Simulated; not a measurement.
Low-temperature mobility of a two-dimensional electron gas with static screening: one step, computed by a small program.

One subband is filled, the gas is degenerate and scatters at the Fermi circle; one permittivity serves on both sides of the interface. All formulas are in SI units, masses times m_0. Piezoelectric and polar phonons are left out, and n_s is taken as set by a gate, independent of N_i.

Task: Interface roughness. Form factors with u = q/b: screening G(q) = [1 + 9u/8 + 3u^2/8]/(1 + u)^3, remote charge P(q) = exp(-q d)/(1 + u)^3. Dielectric function eps(q) = 1 + q_TF G(q)/q, with q = 2 k_F sin(theta/2). Roughness: <|U|^2> = (e F)^2 S(q), S = pi Delta^2 Lambda^2 exp(-q^2 Lambda^2/4). 1/tau_t = (m/(pi hbar^3)) int_0^pi (1 - cos theta) <|U|^2>/eps(q)^2 dtheta; the quantum rate 1/tau_q drops the factor (1 - cos theta); 200 Gauss-Legendre points in s with theta = pi s^2, s from 0 to 1; mu = e tau_t/m.

Inputs (values chosen for the exercise, modelled on a GaAs heterojunction):
```
quantity                                        value    unit
in-plane mass m                                0.0646     m_0
mass across the layer m_z                      0.0652     m_0
permittivity eps                                 13.2       -
roughness height Delta                            0.7      nm
correlation length Lambda                         9.3      nm
remote charge density N_i                     3.9e+11  1/cm^2
distance d of the charges from the interface       47      nm
```

Wave function: Fang-Howard. Roughness spectrum: Gaussian.

k_F = 0.8313545 1/nm

b = 0.8121114 1/nm

q_TF = 0.1849641 1/nm

effective field F = 0.7572537 MV/cm

Constants: m_0 = 9.1093837015e-31 kg; hbar = 1.054571817e-34 J s; e = 1.602176634e-19 C; eps_0 = 8.8541878128e-12 F/m.

Give: tau_t, roughness; tau_q, roughness; roughness mobility; tau_t/tau_q, roughness.

Result:

tau_t, roughness = 1.898 ps

tau_q, roughness = 0.06680 ps

roughness mobility = 51681 cm^2/(V s)

tau_t/tau_q, roughness = 28.41

k_F Lambda = 7.73: long-wavelength roughness scatters mostly forward. Caution: E_F exceeds 100 meV in a band of small mass, where non-parabolicity and upper valleys, left out here, matter. Caution: E_F exceeds 1.1 (hbar^2 e^2 F^2/2 m_z)^(1/3), of the order of the first subband spacing (1.75 times that in a triangular well, less with self-consistent band bending), so a second subband may fill.

Time and hardware: the run behind this took 0.01 s on one thread of Intel Xeon at 2.3 GHz. The host was shared with other jobs, which can slow a run.
